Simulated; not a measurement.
Inside a calculation. Model: interface traps by the conductance method, one level.

Computed by a small program: `OMP_NUM_THREADS=1 python calculate.py 2030002 2030003 out.jsonl`, one thread of a shared Intel Xeon 2.30GHz, about 0.01 s for the whole run. Printed values are rounded.

MOS capacitor on an n-type substrate; psi is the band bending, negative in depletion; only majority carriers are counted. The traps exchange electrons with the conduction band; their admittance lies in parallel with Cd, and that pair in series with Cox and Rs. w = 2 pi f.

Inputs (values chosen for the exercise); band and dielectric values close to those of silicon:
- T = 300 K (temperature)
- eps_r = 11.8 (relative permittivity)
- Nd = 2e16 cm^-3 (donor density)
- EOT = 2 nm (equivalent oxide thickness)
- ps = -0.268 V (band bending psi)
- sn = 1.1e-16 cm^2 (capture cross-section for electrons)
- vth = 2.2e7 cm/s (thermal velocity)
- Nt = 5e10 cm^-2 (density of the level)
- Rs = 0 ohm cm^2 (series resistance times area)
- ft = 0.41 (occupation of the level at this bias)
- f = 500 Hz (signal frequency)

Constants: q = 1.602176634e-19 C, kB = 1.380649e-23 J/K, Vt = kB T/q, eps0 = 8.8541878128e-14 F/cm where lengths are in cm. Results are converted to the units shown.

## Capacitances and time constant

Cox = 3.9 eps0/EOT, LD = sqrt(eps0 eps_r Vt/(q Nd)), u = psi/Vt, Cd = (eps0 eps_r/(sqrt(2) LD)) |exp(u) - 1|/sqrt(exp(u) - u - 1); ns = Nd exp(u); tau = ft/(sn vth ns), Cit = q Nt ft (1 - ft)/Vt.

Cox = 1726.57 nF/cm^2
Cd = 83.1411 nF/cm^2
ns = 6.29257e11 cm^-3
tau = 2.69240e-4 s
Cit = 74.9587 nF/cm^2

## Parallel conductance and capacitance

With x = w tau: Gp/w = Cit x/(1 + x^2), Cp = Cd + Cit/(1 + x^2).

x = 0.845844
Gp/w = 36.9602 nF/cm^2
Cp = 126.837 nF/cm^2

The peak of Gp/w lies at x = 1 with the height 0.5 Cit; this frequency gives 0.493 Cit.

## What the bridge reads

Z = Rs + 1/(i w Cox) + 1/(Gp + i w Cp); the bridge reads 1/Z = Gm + i w Cm.

Cm = 118.797 nF/cm^2
Gm/w = 32.0618 nF/cm^2

## Extraction from the readings

Ignoring Rs: Gp/w = w Cox^2 Gm/[Gm^2 + w^2 (Cox - Cm)^2].

extracted Gp/w = 36.9602 nF/cm^2

With Rs = 0 this returns Gp/w exactly.
